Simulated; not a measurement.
Scattering rates of a carrier in a spherical band by Fermi's golden rule. From one set of inputs to another, one input at a time. Computed by a small Python program. Command: `OMP_NUM_THREADS=1 python calculate.py 3015661 3015662 out.jsonl scatter ladder`. One thread of a shared host (Intel(R) Xeon(R) Processor @ 2.30GHz), about 0.01 s of CPU time with the checks.

For isotropic or elastic processes the rate listed is the momentum relaxation rate; for polar optical scattering the out-scattering rate W and the momentum rate W (1 - (k'/k) <cos>) differ. Transfer to upper valleys is left out, so total rates above their minima (about 0.3 eV in GaAs) are too low.

The inputs printed are set A. Set A is modelled on CdS; the values taken over come from a set modelled on ZnO. Inputs not listed in the table keep their values of set A, so the rows need not describe a real material.

Inputs (values chosen for the exercise, modelled on CdS): effective mass m = 0.195 m_0; static permittivity eps_s = 8.7; high-frequency permittivity eps_inf = 5.3; density rho = 4820 kg/m^3; sound velocity v_l = 4400 m/s; acoustic deformation potential D_A = 7.8 eV; optical phonon energy hbar w = 37.8 meV; piezoelectric coupling K = 0.16; ionised impurity density N_I = 1.8e+18 1/cm^3; temperature T = 150 K; carrier energy E = 84 meV; alloy fraction x = 0.28; alloy potential U = 0.42 eV; equivalent cubic lattice constant a = 5.82 angstrom.

Crystal: polar. Band: parabolic. Impurity formula: Brooks-Herring. Further scattering: alloy.

Constants: k_B = 8.617333262e-05 eV/K; eps_0 = 8.8541878128e-12 F/m; k_B = 1.380649e-23 J/K; e = 1.602176634e-19 C; m_0 = 9.1093837015e-31 kg; hbar = 1.054571817e-34 J s; hbar = 6.582119569e-16 eV s.

Method:
- Phonon occupation N_q = 1/(exp(hbar w/(k_B T)) - 1).
- Debye screening by free carriers of density N_I: L_s = sqrt(eps_s eps_0 k_B T/(e^2 N_I)).
- Parabolic band: E = hbar^2 k^2/(2 m), speed v = hbar k/m, states per spin, volume and energy g(E) = m k/(2 pi^2 hbar^2). Masses are multiplied by m_0 and all formulas are in SI units.
- Singly charged impurities, momentum relaxation: 1/tau = N_I e^4 m (1 + 2 alpha E) Phi/(8 pi (eps_s eps_0)^2 hbar^3 k^3), with alpha = 0 for a parabolic band.
- Brooks-Herring: Phi = ln(1 + b) - b/(1 + b), b = 4 k^2 L_s^2.
- Acoustic deformation potential (elastic, equipartition, absorption and emission together): 1/tau = 2 pi k_B T D_A^2 g(E)/(hbar rho v_l^2).
- Polar optical, unscreened: W = e^2 w (1/eps_inf - 1/eps_s) m (1 + 2 alpha E') ln|(k + k')/(k - k')| / (4 pi eps_0 hbar^2 k), times N_q for absorption (E' = E + hbar w) and N_q + 1 for emission (E' = E - hbar w > 0), with alpha = 0 for a parabolic band; mean cosine of the angle <cos> = (k^2 + k'^2)/(2 k k') - 1/ln|(k + k')/(k - k')|.
- Momentum rate of a polar process: W (1 - (k'/k) <cos>).
- Piezoelectric (elastic, unscreened, momentum relaxation): 1/tau = e^2 K^2 k_B T m (1 + 2 alpha E)/(2 pi eps_s eps_0 hbar^3 k), with alpha = 0 for a parabolic band.
- Alloy disorder: 1/tau = (2 pi/hbar) Omega x (1 - x) U^2 g(E), Omega = a^3/4 (other conventions for Omega rescale U).
- Rates add: 1/tau_m is the sum, and the mean free path is v tau_m.

Each row keeps all changes above it:
```
input moved                               from       to  ionised-impurity rate (1/s)  momentum relaxation time tau_m (fs)  mean free path (nm)
set A                                        -        -                   4.6196e+12                               26.220               10.207
ionised impurity density N_I (1/cm^3)  1.8e+18  4.3e+17                   2.3388e+12                               27.888               10.856
effective mass m (m_0)                   0.195    0.267                   2.2549e+12                               23.494                7.816
high-frequency permittivity eps_inf        5.3      3.7                   2.2549e+12                               12.216                4.064
static permittivity eps_s                  8.7      8.1                   2.5336e+12                               12.805                4.260
piezoelectric coupling K                  0.16     0.19                   2.5336e+12                               12.750                4.241
temperature T (K)                          150      250                   3.0232e+12                               10.373                3.451
carrier energy E (meV)                      84       15                   1.9213e+13                               27.519                3.869
```

Which inputs carry the difference?

Ionised-impurity rate goes from 4.62e12 to 1.92e13, a factor 4.16 in all. The largest single move comes from carrier energy E (a factor 6.35), and ionised impurity density N_I works against it (a factor 0.506). Momentum relaxation time tau_m goes from 26.2 to 27.5, a factor 1.05 in all. The largest single move comes from carrier energy E (a factor 2.65), and high-frequency permittivity eps_inf works against it (a factor 0.520). Mean free path goes from 10.2 to 3.87, a factor 0.379 in all. The largest single move comes from high-frequency permittivity eps_inf (a factor 0.520), and carrier energy E works against it (a factor 1.12). The single moves hold for this order of the switches; the total does not depend on the order.

Caution (rows set A, ionised impurity density N_I): the doping exceeds half the effective density of states of one valley, so Debye screening (where used) and free final states are rough assumptions. Caution (rows high-frequency permittivity eps_inf, static permittivity eps_s, piezoelectric coupling K, temperature T, carrier energy E): hbar/tau is more than half the carrier energy, so the golden rule and a sharp energy lose their meaning. Caution (rows carrier energy E): k times the effective Bohr radius is below 1, so the Born approximation behind the Brooks-Herring rate is rough.

Extremes, crossings and ranges named in words are read from the listed rows.
